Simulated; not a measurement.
p-channel MOS with a buried SiGe layer: buried and surface channels: two steps of the calculation.

Gate, insulator, undoped silicon cap (tc), undoped SiGe layer (tw), n-type body with full ionisation. One permittivity for all semiconductor layers. u is the upward band bending at the top of the SiGe layer, where the buried holes p2 sit as a sheet; the surface holes p1 sit at the insulator. Each sheet is one two-dimensional band: p = D Vt ln(1 + exp(eta)), D = m m0 q/(pi hbar^2). E0 = Eg - Vt ln(Nc/Nd) is the height of the Fermi level above the valence edge in the neutral body. Cox = eps0 eox/tox.

Parameters, values chosen for the exercise; band and dielectric values close to those of silicon: temperature T = 200 K; band gap Eg = 1.1 eV; relative permittivity eps_r = 11.9; conduction-band density of states at T Nc = 1.52e19 cm^-3; relative permittivity of the gate insulator (close to silicon dioxide) eox = 3.9; insulator thickness tox = 3.8 nm; donor density of the body below the channel Nd = 3.2e16 cm^-3; flat-band voltage Vfb = 0.61 V; germanium fraction of the buried layer x = 0.52; valence-band offset per unit of x kv = 0.83 eV; silicon cap thickness tc = 1.7 nm; thickness of the SiGe layer tw = 6.2 nm; density-of-states mass of holes at the surface m1 = 0.54 m0; density-of-states mass of holes in the SiGe m2 = 0.37 m0; hole mobility at the surface u1 = 52 cm^2/(V s); hole mobility in the SiGe u2 = 300 cm^2/(V s); quantisation energy, taken equal in both channels Eq = 0.03 eV; gate voltage Vg = -0.65 V.

Constants: q = 1.602176634e-19 C, kB = 1.380649e-23 J/K, hbar = 1.054571817e-34 J s, m0 = 9.1093837015e-31 kg, Vt = kB T/q, eps0 = 8.8541878128e-14 F/cm where lengths are in cm. Results are converted to the units shown.

Question 1. New u. Depletion below the SiGe: u - Vt = q Nd W^2/(2 eps0 eps_r) + q Nd W tw/(eps0 eps_r); N_dep = Nd W; eta2 = (u + kv x - Eq - E0)/Vt; us = u + q (N_dep + p2) tc/(eps0 eps_r); eta1 = (us - Eq - E0)/Vt; Vg = Vfb - us - q (N_dep + p1 + p2)/Cox. Newton step u(new) = u - (Vg(u) - Vg)/s, s = dVg/du by central differences over 1e-6 V.

u after iteration 2 = 0.60331391 V

Find: W; N_dep; p2; us; p1; Vg(u); s; u after iteration 3.

Answer 1.

W = 149.1 nm
N_dep = 4.772e11 cm^-2
p2 = 2.844e12 cm^-2
us = 0.6892 V
p1 = 1.438e4 cm^-2
Vg(u) = -0.6647 V
s = -21.59
u after iteration 3 = 0.6026 V

Question 2. Hole sheets and mean mobility. Share p2/(p1 + p2); mean mobility (u1 p1 + u2 p2)/(p1 + p2); field in the cap q (N_dep + p2)/(eps0 eps_r).

converged u = 0.60262940 V

Wanted: p2; p1; share in the SiGe; mean mobility; field in the cap; drop across the cap.

Answer 2.

p2 = 2.7748e12 cm^-2
p1 = 12456 cm^-2
share in the SiGe = 100.00 %
mean mobility = 300.00 cm^2/(V s)
field in the cap = 0.49445 MV/cm
drop across the cap = 0.084057 V

The drop across the cap is 0.195 of the offset kv x = 0.432 eV, so the surface is the shallower well for holes.

Range of the model: Fixed quantisation energies and sheet charges are rough: real levels rise with the field, and thin caps let the two channels merge.

A small program, about 0.02 s, one thread, Intel Xeon 2.30GHz (shared host): `OMP_NUM_THREADS=1 python calculate.py 2042142 2042143 out.jsonl`
